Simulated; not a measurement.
# Which input was changed?

Model: band-to-band tunnelling and avalanche in a reverse-biased abrupt junction. Computed by a small Python program. Command: `OMP_NUM_THREADS=1 python calculate.py 3026790 3026791 out.jsonl zener which`. One thread of a shared host (Intel(R) Xeon(R) Processor @ 2.30GHz), about 0.2 s of CPU time with the checks.

Direct Kane tunnelling in the local field (for indirect gaps the mass is an effective fit) and one ionisation coefficient for both carriers. N is the doping of the light side, or N_A N_D/(N_A + N_D) for the symmetric junction; the built-in voltage is taken as E_g/e.

Inputs (values chosen for the exercise, modelled on GaAs):

| quantity | value | unit |
|---|---|---|
| band gap at 300 K, E_g | 1.46 | eV |
| gap narrowing with temperature, -dE_g/dT | 0.49 | meV/K |
| reduced tunnelling mass m_r | 0.057 | m_0 |
| permittivity eps | 12.9 | - |
| ionisation prefactor a | 3.3e+06 | 1/cm |
| ionisation field at 300 K, b | 1.91e+06 | V/cm |
| relative rise of b with temperature | 7.4 | 1e-4/K |
| effective doping N | 2e+17 | 1/cm^3 |
| reverse bias V_R | 1.7 | V |
| current density that defines tunnel breakdown, J_0 | 10 | A/cm^2 |
| temperature T | 300 | K |

Junction: symmetric.

Constants: eps_0 = 8.8541878128e-12 F/m; e = 1.602176634e-19 C; m_0 = 9.1093837015e-31 kg; hbar = 1.054571817e-34 J s.

Method:
- E_g(T) = E_g - (T - 300 K)(-dE_g/dT); b(T) = b [1 + (rise)(T - 300 K)]; w = sqrt(2 eps eps_0 (V_R + E_g/e)/(e N)); F_m = 2 (V_R + E_g/e)/w; the field falls linearly from F_m to 0 on both sides.
- Kane: G(F) = A F^2 exp(-B/F), A = e^2 sqrt(m_r)/(18 pi hbar^2 sqrt(E_g)), B = pi sqrt(m_r) E_g^(3/2)/(2 e hbar), SI units; J = e int G dx x V_R/(V_R + E_g/e), the last factor making J vanish at zero bias; int G dx = (w/F_m) int_0^F_m G dF by 64 Gauss-Legendre points.
- Avalanche: I = (w/F_m) int_0^F_m a exp(-b/F) dF by 64 Gauss-Legendre points, M = 1/(1 - I), breakdown at I = 1.
- V_Z solves J = J_0 and V_A solves I = 1; the lower one is the breakdown voltage; temperature coefficients by a central difference of +/- 10 K.

Question. One of these inputs alone was changed, within the range given: band gap at 300 K, E_g (0.73 to 2.92); reduced tunnelling mass m_r (0.0285 to 0.114); permittivity eps (6.45 to 25.8); temperature T (150 to 480). Which one, and to what value?

Results:

| run | tunnel current density (A/cm^2) | avalanche breakdown V_A (V) | peak field F_m (MV/cm) |
|---|---|---|---|
| before | 1.383644e-19 | 6.513158 | 0.4210751 |
| after | 5.160125e-16 | 6.513158 | 0.4210751 |

Answer.

Each candidate set to reproduce tunnel current density, and what it then gives:

| candidate | range searched | value needed | avalanche breakdown V_A (V) | peak field F_m (MV/cm) |
|---|---|---|---|---|
| band gap at 300 K, E_g (eV) | 0.73 to 2.92 | 1.296 | 6.6775 | 0.40998 |
| reduced tunnelling mass m_r (m_0) | 0.0285 to 0.114 | 0.04170 | 6.5132 | 0.42108 |
| permittivity eps | 6.45 to 25.8 | 9.554 | 5.3036 | 0.48928 |
| temperature T (K) | 150 to 480 | out of reach | - | - |

Only reduced tunnelling mass m_r fits every result: it went from 0.057 to 0.0417 m_0. The next best candidate, band gap at 300 K, E_g, misses one result by 2.6 %.

Caution: V_A is below about 5 E_g/e, where the local law understates it, since it ignores the distance a carrier needs to reach the ionisation energy.
